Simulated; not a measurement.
Thermal, flicker and telegraph noise of a field-effect transistor. Changing the electrical oxide thickness t. Computed by a small Python program. Command: `OMP_NUM_THREADS=1 python calculate.py 3017032 3017033 out.jsonl noise sweep`. One thread of a shared host (Intel(R) Xeon(R) Processor @ 2.30GHz), about 0.01 s of CPU time with the checks.

Strong inversion, threshold roll-off and channel-length modulation left out; noise sources are uncorrelated and are given as one-sided spectral densities.

Inputs (values chosen for the exercise, modelled on a silicon n-channel): width W = 99 micrometre; length L = 2800 nm; mobility mu = 140 cm^2/(V s); saturation velocity v_s = 0.89 1e7 cm/s; overdrive V_ov = 0.3 V; thermal noise factor gamma = 0.667; oxide trap density N_t = 2.8e+18 1/(eV cm^3); oxide barrier phi = 2.2 eV; oxide mass m_ox = 0.21 m_0; Hooge parameter alpha_H = 2.3e-06; frequency f = 2000 Hz; temperature T = 400 K.

Operating region: saturation. Flicker model: Hooge.

Constants: eps_0 = 8.8541878128e-12 F/m; hbar = 1.054571817e-34 J s; m_0 = 9.1093837015e-31 kg; e = 1.602176634e-19 C; k_B = 8.617333262e-05 eV/K; k_B = 1.380649e-23 J/K.

Method:
- C_ox = 3.9 eps_0/t; V_c = 2 v_s L/mu; I = W C_ox v_s V_ov^2/(V_ov + V_c); g_m = W C_ox v_s V_ov (V_ov + 2 V_c)/(V_ov + V_c)^2; g_d0 = mu C_ox (W/L) V_ov.
- Tunnelling length lambda = hbar/(2 sqrt(2 m_ox phi)); flat-band noise S_Vfb = e^2 k_B T lambda N_t/(W L C_ox^2 f). Hooge: S_I = I^2 alpha_H/(f N), N = W L C_ox V_ov/e (the source-end density).
- Thermal: S_I = 4 k_B T gamma g_d0; input-referred S_V = S_I/g_m^2; corner f_c where flicker equals thermal.
- Total input noise from 1 Hz to f_c: sqrt(S_V,thermal [f_c ln(f_c/1 Hz) + f_c - 1 Hz]).
- Active traps per decade of time constant: N_dec = N_t k_B T W L lambda ln(10); a single trap at the interface shifts the threshold by e/(W L C_ox) and the current by g_m times that; tunnelling depth for frequency f, z = lambda ln(1/(2 pi f tau_0)), tau_0 = 1e-10 s.

One run for each value; columns: (1) electrical oxide thickness t (nm); (2) S_Vfb (V^2/Hz); (3) corner frequency f_c (Hz); (4) input-referred thermal noise (nV/sqrt(Hz)); (5) threshold step of one trap (mV):
```
(1)          (2)     (3)     (4)         (5)
1.0   5.3811e-16  988.13  1.7166  1.6738e-05
1.4   1.0547e-15  988.13  2.0311  2.3433e-05
1.9   1.9426e-15  988.13  2.3661  3.1802e-05
2.7   3.9228e-15  988.13  2.8206  4.5193e-05
3.7   7.3667e-15  988.13  3.3019  6.1931e-05
5.2   1.4551e-14  988.13  3.9143  8.7038e-05
7.2   2.7896e-14  988.13  4.6060  1.2051e-04
10.0  5.3811e-14  988.13  5.4282  1.6738e-04
```

What does the table show?

Over the rows, S_Vfb (V^2/Hz) rises from 5.38e-16 to 5.38e-14 (exponent d ln y / d ln x about 2.0 throughout); corner frequency f_c (Hz) does not change; input-referred thermal noise (nV/sqrt(Hz)) rises from 1.72 to 5.43 (exponent d ln y / d ln x about 0.50 throughout).

Caution (rows 1.00, 1.40, 1.90): the probed depth exceeds the electrical oxide thickness, so in a plain SiO2 film traps would exchange with the gate and the 1/f law flattens.
